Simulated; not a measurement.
# Photoconductance decay in a wafer: bulk and surface recombination modes, and iron detection by pair splitting, step by step

A worked calculation. Computed by a small Python program that keeps every step. Command: `OMP_NUM_THREADS=1 python calculate.py 3110933 3110934 out.jsonl pcd walk`. One thread of a shared host (Intel(R) Xeon(R) Processor @ 2.30GHz), about 0.01 s of CPU time with the checks. Intermediate numbers are printed to about 7 digits and carried at full precision; extremes and crossings named in words are read from the listed rows.

Both faces of the wafer have the same S; injection is low and all coefficients are constant. x runs from -W/2 to W/2.

Inputs (values chosen for the exercise, modelled on p-type silicon):
```
quantity,value,unit
thickness W,725,micrometre
diffusivity D,24.1,cm^2/s
bulk lifetime tau_b without iron,39,microsecond
surface recombination velocity S,78,cm/s
absorption coefficient alpha,310,1/cm
iron density [Fe],2e+10,1/cm^3
electron cross section of Fe_i,9.2e-15,cm^2
effective electron cross section of FeB,6.1e-16,cm^2
thermal velocity v_th,1.1e+07,cm/s
boron density N_A,9.1e+15,1/cm^3
storage temperature T,285,K
```

Constants: k_B = 8.617333262e-05 eV/K.

## Newton steps for the first mode

h = S W/(2 D). Solve f(b) = b sin b - h cos b = 0 from b = (pi/2) sqrt(h/(h + pi^2/4)), with f'(b) = (1 + h) sin b + b cos b; four steps.

h = 0.1173237

Steps:
```
step,b,residual f(b)
0,0.3346613,-8.954519e-04
1,0.3359722,1.623400e-06
2,0.3359699,0
3,0.3359699,0
4,0.3359699,0
```

## Decay rates of the even modes

Even modes cos(a x) obey b tan b = S W/(2 D) with b = a W/2, odd modes sin(a x) obey -b cot b = S W/(2 D); each decays at the rate 1/tau_b + D a^2.

The first four even modes: b, surface rate and decay time:
```
n,b_n,surface rate D a^2 (1/s),decay time (microsecond)
0,0.335970,2.070149e+03,36.08652
1,3.178488,1.852858e+05,4.74098
2,6.301801,7.283336e+05,1.32630
3,9.437209,1.633384e+06,0.60276
```

## Effective lifetime

tau_eff is the decay time of the first mode. The surface time is 1/(D a^2) of that mode; shortcuts for it are W/(2 S), W^2/(pi^2 D) and their sum, whose error is sum/surface time - 1.

tau_eff = 36.08652 microsecond

surface time = 483.0570 microsecond

W/(2 S) = 464.7436 microsecond

W^2/(pi^2 D) = 22.09832 microsecond

error of the sum = 0.7835357 %

tau_eff/tau_b = 0.9252955

The surfaces are slow against diffusion, so W/(2 S) is the larger part. tau_eff is within 7.5 % of tau_b.

## Weights of the modes

Light from one face makes n(x, 0) proportional to exp(-alpha (x + W/2)). Only even modes carry the thickness average: weight c_n = [sin b/b] int n cos(a x) dx / (int cos^2(a x) dx x mean n), with int exp(-alpha (x + W/2)) cos(a x) dx = [alpha cos b (1 - E) + a sin b (1 + E)]/(alpha^2 + a^2), E = exp(-alpha W), and int cos^2 = W/2 + sin(2 b)/(2 a).

weights c_0 to c_5: [0.9709840, 0.0214517, 0.0045270, 0.0015589, 0.0006651, 0.0003246]

## The decay curve

Mean density = sum_n c_n exp(-t/tau_n) over 60 modes; the local decay time is -1/(d ln n/dt).

Decay:
```
t / (W^2/(pi^2 D)),t (microsecond),mean density/start,local decay time (microsecond)
0.02,0.44197,0.9829376,27.91828
0.05,1.10492,0.9609422,30.34768
0.10,2.20983,0.9276638,32.14129
0.20,4.41966,0.8676653,33.74769
0.50,11.04916,0.7169743,35.40408
1.00,22.09832,0.5265388,35.99484
2.00,44.19664,0.2853099,36.08492
```

The local decay time goes from 27.9 to 36.1 microsecond against tau_eff = 36.1. Early on higher modes speed the decay, so a fit must start late.

## Iron from pair splitting

Low-injection rates add: 1/tau = 1/tau_eff + v_th sigma [Fe], with sigma of FeB before and of Fe_i after the pairs are split; [Fe] = C (1/tau_after - 1/tau_before), C = 1/(v_th (sigma_i - sigma_FeB)); a 1 % change needs about [Fe] = 0.01 C/tau_eff. The value for FeB is an effective one that includes re-emission from its level.

lifetime with pairs = 35.91261 microsecond

lifetime after splitting = 33.63020 microsecond

factor C = 1.058313e+13 microsecond/cm^3

drop of the lifetime = 6.355436 %

[Fe] for a 1 % change at this tau_eff = 2.932710e+09 1/cm^3

The other recombination paths cancel in the difference of rates, but they set how large the change is: 6.4 % asks for a careful measurement.

## Pairs form again

Association time tau_a = 5.7e5 (T/N_A) exp(0.66 eV/(k_B T)) s with T in K and N_A in 1/cm^3 (an empirical form); the unpaired share is exp(-t/tau_a).

tau_a = 139.5058 min

time until 5 % have paired = 429.3428 s

time until 99 % have paired = 10.70747 h

Checks made by the program: Newton steps against bracketing (relative difference below 1e-10); sum of 400 weights (relative difference 2e-09).
